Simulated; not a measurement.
# From one set of inputs to another, one input at a time

Model: low-temperature mobility of a two-dimensional electron gas with static screening. Computed by a small Python program. Command: `OMP_NUM_THREADS=1 python calculate.py 3023608 3023609 out.jsonl twodeg ladder`. One thread of a shared host (Intel(R) Xeon(R) Processor @ 2.30GHz), about 0.07 s of CPU time with the checks.

One subband is filled, the gas is degenerate and scatters at the Fermi circle; one permittivity serves on both sides of the interface. All formulas are in SI units, masses times m_0. Piezoelectric and polar phonons are left out, and n_s is taken as set by a gate, independent of N_i.

The inputs printed are set A. Set A is modelled on an InAs channel; the values taken over come from a set modelled on a GaAs heterojunction. Inputs not listed in the table keep their values of set A, so the rows need not describe a real material.

Inputs (values chosen for the exercise, modelled on an InAs channel):

| quantity | value | unit |
|---|---|---|
| in-plane mass m | 0.0305 | m_0 |
| mass across the layer m_z | 0.0295 | m_0 |
| permittivity eps | 15.3 | - |
| valley degeneracy g_v | 1 | - |
| sheet density n_s | 1.4e+12 | 1/cm^2 |
| depletion charge N_d | 3.8e+10 | 1/cm^2 |
| roughness height Delta | 0.7 | nm |
| correlation length Lambda | 8.1 | nm |
| remote charge density N_i | 2e+10 | 1/cm^2 |
| distance d of the charges from the interface | 32 | nm |
| density rho | 5680 | kg/m^3 |
| sound velocity v_l | 4360 | m/s |
| deformation potential D_A | 6.3 | eV |
| temperature T | 10 | K |

Wave function: ideal sheet. Roughness spectrum: Gaussian.

Constants: m_0 = 9.1093837015e-31 kg; e = 1.602176634e-19 C; eps_0 = 8.8541878128e-12 F/m; hbar = 1.054571817e-34 J s; k_B = 1.380649e-23 J/K.

Method:
- k_F = sqrt(2 pi n_s/g_v); E_F = hbar^2 k_F^2/(2 m); q_TF = g_v m e^2/(2 pi eps eps_0 hbar^2); Fang-Howard parameter b = [12 m_z e^2 (N_d + 11 n_s/32)/(eps eps_0 hbar^2)]^(1/3), mean depth 3/b; effective field F = e (N_d + n_s/2)/(eps eps_0).
- Form factors of a sheet of zero thickness: G(q) = 1, P(q) = exp(-q d). Dielectric function eps(q) = 1 + q_TF G(q)/q, with q = 2 k_F sin(theta/2).
- Roughness: <|U|^2> = (e F)^2 S(q), S = pi Delta^2 Lambda^2 exp(-q^2 Lambda^2/4).
- 1/tau_t = (m/(pi hbar^3)) int_0^pi (1 - cos theta) <|U|^2>/eps(q)^2 dtheta; the quantum rate 1/tau_q drops the factor (1 - cos theta); 200 Gauss-Legendre points in s with theta = pi s^2, s from 0 to 1; mu = e tau_t/m.
- Remote charges: <|U|^2> = N_i [e^2 P(q)/(2 eps eps_0 q)]^2.
- Unscreened deformation potential in equipartition: 1/tau = m D_A^2 k_B T I/(rho v_l^2 hbar^3), I = int |psi|^4 dz = 3 b/16 for the Fang-Howard function (used for both wave-function options); mu = e tau/m. Bloch-Grueneisen temperature T_BG = 2 hbar v_l k_F/k_B.
- At the Fermi circle the rates add, so 1/mu is the sum; sheet resistance 1/(n_s e mu); mean free path hbar k_F mu/e; the quantum time adds the rates 1/tau_q, with the isotropic acoustic rate e/(m mu).

Each row keeps all changes above it:

| input moved | from | to | roughness mobility (cm^2/(V s)) | Dingle ratio tau_t/tau_q | sheet resistance (ohm) |
|---|---|---|---|---|---|
| set A | - | - | 4.1255e+05 | 3.703 | 10.955 |
| roughness height Delta (nm) | 0.7 | 0.38 | 1.3999e+06 | 5.123 | 3.333 |
| sheet density n_s (1/cm^2) | 1.4e+12 | 3.7e+11 | 2.3803e+06 | 7.772 | 7.767 |
| in-plane mass m (m_0) | 0.0305 | 0.0681 | 8.0189e+05 | 3.562 | 23.282 |
| remote charge density N_i (1/cm^2) | 2e+10 | 5.1e+11 | 8.0189e+05 | 44.915 | 35.163 |
| depletion charge N_d (1/cm^2) | 3.8e+10 | 3.6e+10 | 8.1647e+05 | 45.399 | 34.781 |
| distance d of the charges from the interface (nm) | 32 | 19 | 8.1647e+05 | 34.553 | 70.336 |
| deformation potential D_A (eV) | 6.3 | 12 | 8.1647e+05 | 32.490 | 74.943 |

Roughness mobility goes from 413000 to 816000, a factor 1.98 in all. The largest single move comes from roughness height Delta (a factor 3.39), and in-plane mass m works against it (a factor 0.337). Dingle ratio tau_t/tau_q goes from 3.70 to 32.5, a factor 8.77 in all. The largest single move comes from remote charge density N_i (a factor 12.6), and in-plane mass m works against it (a factor 0.458). Sheet resistance goes from 11.0 to 74.9, a factor 6.84 in all. The largest single move comes from roughness height Delta (a factor 0.304), but it runs against the net change; the largest move in the direction of the net change is in-plane mass m (a factor 3.00). The single moves hold for this order of the switches; the total does not depend on the order.

Caution (rows set A, roughness height Delta): E_F exceeds 100 meV in a band of small mass, where non-parabolicity and upper valleys, left out here, matter. Caution (rows set A, roughness height Delta, sheet density n_s): E_F exceeds 1.1 (hbar^2 e^2 F^2/2 m_z)^(1/3), of the order of the first subband spacing (1.75 times that in a triangular well, less with self-consistent band bending), so a second subband may fill. Caution (all rows): T is below the Bloch-Grueneisen temperature T_BG, so equipartition fails: the acoustic mobility is only a lower bound and the acoustic share of 1/mu is overstated.

Extremes, crossings and ranges named in words are read from the listed rows.
